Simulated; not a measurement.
Inside a calculation. Model: interface traps by the conductance method, one level.

A small program, `OMP_NUM_THREADS=1 python calculate.py 2030028 2030029 out.jsonl`; Intel Xeon 2.30GHz, shared host, one thread, about 0.01 s. Printed values are rounded.

MOS capacitor on an n-type substrate; psi is the band bending, negative in depletion; only majority carriers are counted. The traps exchange electrons with the conduction band; their admittance lies in parallel with Cd, and that pair in series with Cox and Rs. w = 2 pi f.

Parameters, values chosen for the exercise; band and dielectric values close to those of silicon: temperature T = 350 K; relative permittivity eps_r = 11.5; donor density Nd = 1.7e16 cm^-3; equivalent oxide thickness EOT = 12 nm; band bending psi ps = -0.327 V; capture cross-section for electrons sn = 3.2e-16 cm^2; thermal velocity vth = 2.4e7 cm/s; density of the level Nt = 1.4e10 cm^-2; series resistance times area Rs = 0.021 ohm cm^2; occupation of the level at this bias ft = 0.62; signal frequency f = 3900 Hz.

Constants: q = 1.602176634e-19 C, kB = 1.380649e-23 J/K, Vt = kB T/q, eps0 = 8.8541878128e-14 F/cm where lengths are in cm. Results are converted to the units shown.

## Capacitances and time constant

Cox = 3.9 eps0/EOT, LD = sqrt(eps0 eps_r Vt/(q Nd)), u = psi/Vt, Cd = (eps0 eps_r/(sqrt(2) LD)) |exp(u) - 1|/sqrt(exp(u) - u - 1); ns = Nd exp(u); tau = ft/(sn vth ns), Cit = q Nt ft (1 - ft)/Vt.

Cox = 287.761 nF/cm^2
Cd = 68.3468 nF/cm^2
ns = 3.32549e11 cm^-3
tau = 2.42758e-4 s
Cit = 17.5216 nF/cm^2

## Parallel conductance and capacitance

With x = w tau: Gp/w = Cit x/(1 + x^2), Cp = Cd + Cit/(1 + x^2).

x = 5.94866
Gp/w = 2.86452 nF/cm^2
Cp = 68.8284 nF/cm^2

The peak of Gp/w lies at x = 1 with the height 0.5 Cit; this frequency gives 0.163 Cit.

## What the bridge reads

Z = Rs + 1/(i w Cox) + 1/(Gp + i w Cp); the bridge reads 1/Z = Gm + i w Cm.

Cm = 55.5581 nF/cm^2
Gm/w = 1.86689 nF/cm^2

## Extraction from the readings

Ignoring Rs: Gp/w = w Cox^2 Gm/[Gm^2 + w^2 (Cox - Cm)^2].

extracted Gp/w = 2.86695 nF/cm^2

The uncorrected series resistance makes this 0.085 % above the true Gp/w.

The run behind this took under 0.01 s of wall time on one thread of Intel Xeon at 2.3 GHz. The machine was shared, so the time is rough.
